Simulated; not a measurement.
# Worked calculation: image-sensor pixel with a pinned photodiode, signal and noise

A small program, about 0.01 s, one thread, Intel Xeon 2.30GHz (shared host): `OMP_NUM_THREADS=1 python calculate.py 2630108 2630109 out.jsonl` Printed values are rounded.

A buried n layer between a heavily doped p+ surface layer and a p layer is emptied into a floating diffusion, read through a source follower with correlated double sampling (reset noise cancelled). One-dimensional abrupt junctions; no blooming, lag or crosstalk.

Parameters, values chosen for the exercise; material values close to those of silicon: temperature T = 333 K; band gap Eg = 1.12 eV; relative permittivity of the semiconductor eps_r = 11.7; conduction-band density of states at T Nc = 3.25e19 cm^-3; valence-band density of states at T Nv = 3.05e19 cm^-3; photodiode area A = 0.34 um^2; doping of the buried n layer Nn = 1.4e17 cm^-3; thickness of that layer a = 130 nm; doping of the p layer below Np = 4.3e15 cm^-3; built-in voltage Vb = 0.8 V; floating-diffusion capacitance Cf = 2.6 fF; usable swing of the floating diffusion dV = 1.4 V; source-follower gain As = 0.88; read noise at the output vn = 280 uV; absorption coefficient (light near 850 nm) al = 0.0547 1/um; optical loss before the silicon Rf = 0.22; dead layer x1 = 0.07 um; depth of collection x2 = 3 um; generation lifetime tg = 0.0053 s; depleted depth Wd = 0.8 um; diffusion dark flux per ni^2 Jd = 1.3e6 x 1e-20 cm^4/s; gain non-uniformity pr = 0.6 %; exposure ti = 100 ms; photons on the photodiode per exposure Ph = 42.

Constants: q = 1.602176634e-19 C, kB = 1.380649e-23 J/K, Vt = kB T/q, eps0 = 8.8541878128e-14 F/cm where lengths are in cm. Results are converted to the units shown.

## Pinning voltage and diode capacity

With k = 1 + Nn/Np, the two depletion regions meet at depth x = a sqrt(k)/(1 + sqrt(k)) from the p+ side; pinning voltage Vp = q Nn x^2/(2 eps0 eps_r) - Vb. Electrons in the diode at zero bias: Nn A [a - x0 (1 + 1/sqrt(k))], x0 = sqrt(2 eps0 eps_r Vb/(q Nn)).

k = 33.5581
x = 110.862 nm
Vp = 0.530586 V
diode capacity = 1389.85 electrons

## Full well, conversion gain and read noise

Floating-diffusion limit Cf dV/q; full well FW is the smaller of the two; conversion gain CG = q As/Cf; read noise in electrons vn/CG. Reset noise sqrt(kB T Cf)/q is listed for comparison.

floating-diffusion limit = 22719.1 electrons
FW = 1389.85 electrons
CG = 54.2275 uV/electron
read noise = 5.16343 electrons
reset noise = 21.5794 electrons

The photodiode limits the full well. Without double sampling the reset noise would be 4.18 times the read noise.

## Quantum efficiency and dark current

QE = (1 - Rf)[exp(-al x1) - exp(-al x2)]. ni = sqrt(Nc Nv) exp(-Eg/(2 Vt)), Eg in volts; dark rates ni Wd A/tg (generation) and Jd ni^2 A (diffusion).

QE = 0.115067
ni = 1.05387e11 cm^-3
generation rate = 5.40856 electrons/s
diffusion rate = 0.490908 electrons/s

Of the light that enters, 0.38 % is lost in the dead layer and 85 % passes the collecting depth.

## Noise budget

Signal S = QE Ph; variance = S + dark rate x ti + (read noise)^2 + (pr S)^2; SNR = 20 log10(S/noise); dynamic range 20 log10(FW/noise at S = 0).

S = 4.83279 electrons
variances (electrons^2): photon shot 4.83279, dark shot 0.589947, read 26.6610, non-uniformity 8.40812e-4
noise = 5.66433 electrons
SNR = -1.37900 dB
dynamic range = 48.5055 dB

The largest part, 83.1 % of the variance, is read noise.
